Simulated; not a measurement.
MOS capacitor with interface traps: C-V stretch-out, conductance peak and subthreshold swing. Changing the temperature T. Computed by a small Python program. Command: `OMP_NUM_THREADS=1 python calculate.py 3005897 3005898 out.jsonl mostraps sweep`. One thread of a shared host (Intel(R) Xeon(R) Processor @ 2.30GHz), about 0.01 s of CPU time with the checks.

Energies at the interface are counted from the valence band. psi > 0 means bending towards depletion, so the surface potential is -psi. Boltzmann statistics, full ionisation, no quantum confinement. Traps are neutral when filled up to E_n, with a sharp (zero-temperature) occupation.

Inputs (values chosen for the exercise, modelled on 4H-SiC, with an insulator like Si3N4):
```
quantity                               value         unit
gap E_g                                 3.19           eV
electron mass m_e                      0.377          m_0
valleys M_c                                3            -
hole mass m_h                           2.01          m_0
dielectric constant eps_s               9.84            -
doping N                             8.6e+17        cm^-3
insulator constant eps_ox               7.23            -
insulator thickness t_ox                 2.4           nm
work-function difference phi_ms        -0.98            V
fixed charge N_f                    -1.7e+12        cm^-2
trap density D_0                     1.8e+12  cm^-2 eV^-1
neutrality level E_n                    1.98           eV
capture cross-section sigma            3e-17         cm^2
band bending towards depletion psi      0.53            V
```

Substrate: n-type. Trap spectrum: flat.

Constants: m_0 = 9.1093837015e-31 kg; k_B = 1.380649e-23 J/K; h = 6.62607015e-34 J s; k_B = 8.617333262e-05 eV/K; eps_0 = 8.8541878128e-12 F/m; e = 1.602176634e-19 C.

Method:
- N_c = 2 M_c (2 pi m_e k_B T/h^2)^(3/2) and N_v = 2 (2 pi m_h k_B T/h^2)^(3/2), masses in units of m_0.
- n_i = sqrt(N_c N_v) exp(-E_g/2 k_B T); E_F = E_g - k_B T ln(N_c/N); phi_B = (k_B T/e) ln(N/n_i); L_D = sqrt(eps_s eps_0 k_B T/(e^2 N)); C_ox = eps_ox eps_0/t_ox.
- With u = psi/k_B T and r = (n_i/N)^2: F = sqrt(exp(-u) + u - 1 + r (exp(u) - u - 1)); Q_s = +sign(u) sqrt(2) eps_s eps_0 (k_B T/e) F/L_D; C_s = (eps_s eps_0/(sqrt(2) L_D)) |1 - exp(-u) + r (exp(u) - 1)|/F; at high frequency, below strong inversion, the terms in r are dropped.
- D(E) = D_0.
- E_F at the interface is E_s = E_F - psi; Q_it = -e int from E_n to E_s of D(E) dE; C_it = e D(E_s) (per volt); V_G = phi_ms - psi - (Q_s + Q_it + e N_f)/C_ox.
- C_LF = [1/C_ox + 1/(C_s + C_it)]^-1; C_HF = [1/C_ox + 1/C_s(HF)]^-1; high-low estimate D = [(1/C_LF - 1/C_ox)^-1 - (1/C_HF - 1/C_ox)^-1]/e; stretch-out |dV_G/d psi| = 1 + (C_s + C_it)/C_ox; swing factor at this bending (the subthreshold swing when psi lies between phi_B and 2 phi_B) S = ln(10) (k_B T/e)(1 + (C_s(HF) + C_it)/C_ox).
- v = sqrt(3 k_B T/m) with the majority mass; surface density n_s = N exp(-psi/k_B T); tau = 1/(sigma v n_s); for a continuum of levels G_p/omega = C_it ln(1 + omega^2 tau^2)/(2 omega tau), which peaks at omega tau = 1.98, the frequency 1.98/(2 pi tau); potential fluctuations are left out.

One run for each value:
```
temperature T (K)  peak frequency (Hz)  swing factor S (mV/decade)  C_HF (microF/cm^2)
160                         2.2834e-09                       39.24             0.30234
210                         2.4687e-05                       51.52             0.30347
250                         2.9203e-03                       61.36             0.30438
300                         1.9308e-01                       73.66             0.30553
340                         2.2930e+00                       83.51             0.30646
390                         2.4969e+01                       95.84             0.30763
430                         1.1369e+02                      105.71             0.30858
480                         5.3291e+02                      118.05             0.30978
```

Describe and explain the trends.

Over the rows, peak frequency (Hz) rises from 2.28e-9 to 533 (exponent d ln y / d ln x 34 between the first rows and 14 between the last); swing factor S (mV/decade) rises from 39.2 to 118 (exponent d ln y / d ln x about 1.0 throughout); C_HF (microF/cm^2) rises from 0.302 to 0.310 (exponent d ln y / d ln x 0.014 between the first rows and 0.035 between the last). The exponent of swing factor S stays at 1: the thermal factor k_B T ln 10. The peak frequency is activated through n_s = N exp(-psi/k_B T) at fixed bending.

Caution (rows 160, 210, 250): the bulk E_F lies within 3 k_B T of the majority band, where the dopants may be only partly ionised. Caution (all rows): traps deeper than about 24 k_B T and minority carriers reach equilibrium slowly or not at all, so the charges here are limits for very slow sweeps.

Extremes, crossings and ranges named in words are read from the listed rows.
